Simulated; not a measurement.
Gas equilibrium in the Si-H-Cl system over solid silicon: deposition, etching and selectivity. Changing the temperature T. Computed by a small Python program. Command: `OMP_NUM_THREADS=1 python calculate.py 3031098 3031099 out.jsonl sicl sweep`. One thread of a shared host (Intel(R) Xeon(R) Processor @ 2.30GHz), about 0.3 s of CPU time with the checks.

Ideal gas over pure silicon; species H2, HCl, SiCl4, SiHCl3, SiH2Cl2, SiCl2; Cl2 and SiH4 are negligible. Pressures in bar.

Inputs (values chosen for the exercise, modelled on the Si-H-Cl system): pressure p = 1 bar; source per H2 in the feed y_s = 0.0032; HCl per H2 in the feed y_h = 0.043; start: log10 p(HCl)/bar = -1.5; largest number of steps = 60.

Silicon source: SiH2Cl2.

dH of formation from Si, H2, Cl2 (kJ/mol): HCl -94.92, SiCl4 -657.5, SiHCl3 -495.6, SiH2Cl2 -324.1, SiCl2 -171.1

dS of formation (J/(mol K)): HCl 6.04, SiCl4 -128, SiHCl3 -100, SiH2Cl2 -90.6, SiCl2 36.8

Constants: R = 8.314462618 J/(mol K).

Method:
- Per H2: Cl = 2 y_s + y_h, H = 2 + 2 y_s + y_h, Si = y_s. Cl/H is conserved; Si/Cl is not.
- K_i = exp[-(dH_i - T dS_i)/(R T)]. Eliminating Cl2 with HCl, a species SiH_a Cl_c has p = K_i K_HCl^(-c) p(HCl)^c p(H2)^((a - c)/2) =: Q_i p(HCl)^c p(H2)^((a - c)/2).
- Two unknowns: for a trial p(HCl), p(H2) follows from the sum of pressures = p; the residual is r = log10[(sum c p)/(2 p(H2) + sum a p)] - log10(Cl/H), the sums running over all species with c chlorine and a hydrogen atoms, HCl included.
- Newton steps in log10 p(HCl) with a backward difference of 1e-6; where no p(H2) fits (a dash) the trial is lowered by 0.5 and later steps stay below it, by halving; the larger root for p(H2) is taken; stop at |r| < 1e-10.
- (Si/Cl) in equilibrium = sum of silicon species/(sum c p). Yield = 1 - (Si/Cl)eq/(Si/Cl)feed: positive for deposition, negative for etching. The feed is at the boundary when y_s/(Cl per H2) equals the equilibrium ratio.

One run for each value:
```
temperature T (K)  equilibrium yield  Si/Cl in equilibrium  share of chlorine as HCl
950                           -3.610                0.2986                    0.0704
1030                          -3.300                0.2786                    0.1367
1110                          -2.850                0.2494                    0.2358
1190                          -2.293                0.2133                    0.3650
1280                          -1.667                0.1727                    0.5229
1360                          -1.262                0.1465                    0.6366
1440                          -1.065                0.1337                    0.7011
1520                          -1.019                0.1308                    0.7254
1600                          -1.046                0.1325                    0.7295
```

Describe the trends.

Over the rows, equilibrium yield goes from -3.61 through a maximum among these rows, -1.02 at 1520, to -1.05; Si/Cl in equilibrium goes from 0.299 through a minimum among these rows, 0.131 at 1520, to 0.133; share of chlorine as HCl rises from 0.0704 to 0.729 (exponent d ln y / d ln x 8.2 between the first rows and 0.11 between the last).

Caution (rows 950, 1030, 1110): at this temperature surface kinetics limit the rate, and the equilibrium yield only bounds the size of the real one.

Extremes, crossings and ranges named in words are read from the listed rows.
